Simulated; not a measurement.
Six-band Luttinger-Kohn model with strain, step by step. Values are carried at full precision from step to step, so a last printed digit may differ when a step is redone from the rounded ones.

Constants: hbar^2/2m0 = 3.80998211 eV angstrom^2.

Inputs chosen for the exercise (near those of GaP; not measured data): C11 = 139.9 GPa; C12 = 59.4 GPa; C44 = 71.3 GPa; load = biaxial (001) (kind of stress); X = -0.47 GPa (stress); Dso = 0.075 eV (spin-orbit splitting); g1 = 4.01 (Luttinger gamma1); g2 = 0.48 (gamma2); g3 = 1.23 (gamma3); av = 1.65 eV (valence hydrostatic potential); b = -1.52 eV (tetragonal shear potential); d = -4.42 eV (trigonal shear potential); k = (0.006, 0.019, 0) 1/angstrom (wave vector); kmax = 0.1 1/angstrom (end of the path).

## Strain from a biaxial (001) stress

s11 = (C11 + C12)/((C11 - C12)(C11 + 2 C12)), s12 = -C12/((C11 - C12)(C11 + 2 C12)), s44 = 1/C44; exx = s11 sxx + s12 (syy + szz) and cyclic, exy = s44 sxy/2; tension is positive. A uniaxial stress X along the unit vector n is s_ij = X n_i n_j. Here sxx = syy = X, all else zero.

s11, s12, s44 (1/TPa): 9.5701  -2.8523  14.0252

strain tensor:
```
           x          y         z
x  -0.003157   0.000000  0.000000
y   0.000000  -0.003157  0.000000
z   0.000000   0.000000  0.002681
```

The volume changes by -0.363 %; there is no shear in the cubic axes, so d does not enter.

## The terms P, Q, R, S at one k

P = c g1 k^2 - av tr(e); Q = c g2 (kx^2 + ky^2 - 2 kz^2) - (b/2)(exx + eyy - 2 ezz); R = c sqrt3 [-g2 (kx^2 - ky^2) + 2i g3 kx ky] + (sqrt3/2) b (exx - eyy) - i d exy; S = 2 c sqrt3 g3 (kx - i ky) kz - d (exz - i eyz); c = hbar^2/2m0, e the strain tensor (not engineering shear).

Form the four terms.

Terms (eV):
```
term            from k  from strain
P              0.00607      0.00600
Q              0.00073     -0.00887
R     0.00103+0.00185i      0.00000
S              0.00000      0.00000
```

## The Hamiltonian

Six-band Luttinger-Kohn model in the basis |3/2,3/2>, |3/2,1/2>, |3/2,-1/2>, |3/2,-3/2>, |1/2,1/2>, |1/2,-1/2>, electron energies, zero at the top of the unstrained valence band. H = -[rows: (P+Q, -S, R, 0, -S/r2, r2 R); (-S*, P-Q, 0, R, -r2 Q, r32 S); (R*, 0, P-Q, S, r32 S*, r2 Q); (0, R*, S*, P+Q, -r2 R*, -S*/r2); (-S*/r2, -r2 Q, r32 S, -r2 R, P+Dso, 0); (r2 R*, r32 S*, r2 Q, -S/r2, 0, P+Dso)], r2 = sqrt(2), r32 = sqrt(3/2). Levels are twofold.

Each term is the sum of its two parts.

H(k) (eV), lower triangle (Hermitian):
```
                  3/2,3/2          3/2,1/2  3/2,-1/2        3/2,-3/2  1/2,1/2  1/2,-1/2
3/2,3/2           -0.0039
3/2,1/2                 0          -0.0202
3/2,-1/2  -0.0010+0.0019i                0   -0.0202
3/2,-3/2                0  -0.0010+0.0019i         0         -0.0039
1/2,1/2                 0          -0.0115         0  0.0015+0.0026i  -0.0871
1/2,-1/2  -0.0015+0.0026i                0    0.0115               0        0   -0.0871
```

## Levels and their make-up

Diagonalise H. The weights add +m and -m and are averaged over each pair; m is taken along z.

levels from the top, each twofold (eV): -0.0034  -0.0187  -0.0891

weights:
```
               top  second  third
|3/2,+-3/2>  0.970   0.029  0.001
|3/2,+-1/2>  0.027   0.946  0.027
|1/2,+-1/2>  0.003   0.025  0.972
```

The top pair is 97 % |3/2,+-3/2>, the second pair is 95 % |3/2,+-1/2> and the third pair is 97 % |1/2,+-1/2>.

## Band edges at k = 0
Diagonalise H at k = 0. The weights add +m and -m (m along z) and are averaged over each pair.

edges from the top (eV): 0.0029  -0.0126  -0.0833

weights at k = 0:
```
               top  second  third
|3/2,+-3/2>  1.000   0.000  0.000
|3/2,+-1/2>  0.000   0.967  0.033
|1/2,+-1/2>  0.000   0.033  0.967
```

The stress splits the top two pairs by 15.4 meV, 0.60 times kT at 300 K (25.85 meV); the third lies 86.2 meV below the top, against Dso = 75 meV without stress.

## The edges in closed form

With R = S = 0: P = -av tr(e), Q = -(b/2)(exx + eyy - 2 ezz), W = sqrt(Dso^2 + 2 Dso Q + 9 Q^2); E(HH) = -P - Q, E(LH) and E(SO) = -P + (Q - Dso +/- W)/2. Without the coupling to the split-off band E(LH) = -P + Q.

P = 0.00600 eV
Q = -0.00887 eV
W = 0.07073 eV

E(HH), E(LH), E(SO) (eV): 0.0029  -0.0126  -0.0833

E(LH) without the coupling = -0.0149 eV

The heavy-hole edge is on top. The coupling raises the light-hole edge by 2.3 meV; to lowest order it is 2 Q^2/Dso = 2.1 meV, with |Q|/Dso = 0.12.

## Polarisation of the edge transitions

In the basis X, Y, Z times spin, H(k = 0) has -Dso/3 + l exx + m (eyy + ezz) on the diagonal (cyclic) and n exy off it, l = av + 2 b, m = av - b, n = sqrt(3) d. Spin-orbit term (Dso/3) L.sigma on X, Y, Z with (L_k)_ij = -i epsilon_kij: <X+|H|Y+> = -i Dso/3, <X+|H|Z-> = Dso/3, <Y+|H|Z-> = -i Dso/3, <Z+|H|X-> = -Dso/3, <Z+|H|Y-> = i Dso/3, <X-|H|Y-> = i Dso/3, and their conjugates; + and - are the spin along z. The strength of a transition to an s-like conduction level for light polarised along the unit vector u is the weight of the orbital ux X + uy Y + uz Z in the valence state, summed over spin and averaged over the pair.

strain block of X, Y, Z (eV), lower triangle:
```
         X        Y         Z
X  0.00288
Y        0  0.00288
Z        0        0  -0.02374
```

Relative strengths:
```
polarisation    top  second  third
[100]         0.500   0.256  0.244
[010]         0.500   0.256  0.244
[001]         0.000   0.489  0.511
[110]         0.500   0.256  0.244
[1-10]        0.500   0.256  0.244
[111]         0.333   0.333  0.333
```

The top pair is strongest for light along [100], [010], [110] and [1-10] (0.500) and weakest along [001] (0.000); without strain every direction has 1/3 on average over the fourfold top. For each polarisation the three pairs add up to 1.

## Hole masses at the edges

Curvature at k = 0: m/m0 = -2 c h^2/(E(h u) + E(-h u) - 2 E(0)) with h = 0.0002 1/angstrom along the unit vector u.

Hole masses (m0):
```
direction    top  second  third
[110]      0.223   0.264  0.266
[1-10]     0.223   0.264  0.266
[100]      0.223   0.264  0.266
[001]      0.328   0.224  0.221
```

Of the directions listed, the top pair is lightest along [110], [1-10] and [100] (0.223) and heaviest along [001] (0.328). These masses hold only for hole energies well below the splitting of 15 meV.

## Bands along [100] and [001]

Six points from 0 to kmax in each direction.

Levels (eV):
```
direction  |k| (1/angstrom)      top   second    third  top, no stress  second, no stress
[100]                 0.000   0.0029  -0.0126  -0.0833          0.0000             0.0000
[100]                 0.020  -0.0038  -0.0185  -0.0891         -0.0046            -0.0075
[100]                 0.040  -0.0215  -0.0379  -0.1070         -0.0186            -0.0293
[100]                 0.060  -0.0469  -0.0718  -0.1392         -0.0418            -0.0630
[100]                 0.080  -0.0804  -0.1159  -0.1901         -0.0744            -0.1050
[100]                 0.100  -0.1226  -0.1659  -0.2628         -0.1162            -0.1534
[001]                 0.000   0.0029  -0.0126  -0.0833          0.0000             0.0000
[001]                 0.020  -0.0018  -0.0193  -0.0903         -0.0046            -0.0075
[001]                 0.040  -0.0157  -0.0387  -0.1119         -0.0186            -0.0293
[001]                 0.060  -0.0390  -0.0686  -0.1504         -0.0418            -0.0630
[001]                 0.080  -0.0715  -0.1070  -0.2078         -0.0744            -0.1050
[001]                 0.100  -0.1133  -0.1530  -0.2850         -0.1162            -0.1534
```

## Checks

- Levels against the same model in the basis X, Y, Z times spin: they agree to 1e-10 or better.
- Closed-form edges against the diagonalisation: they agree to 1e-10 or better.

A small program; command `OMP_NUM_THREADS=1 python calculate.py 1080923 1080924 out.jsonl`; about 0.3 s on one thread of a shared Intel(R) Xeon(R) Processor @ 2.30GHz.
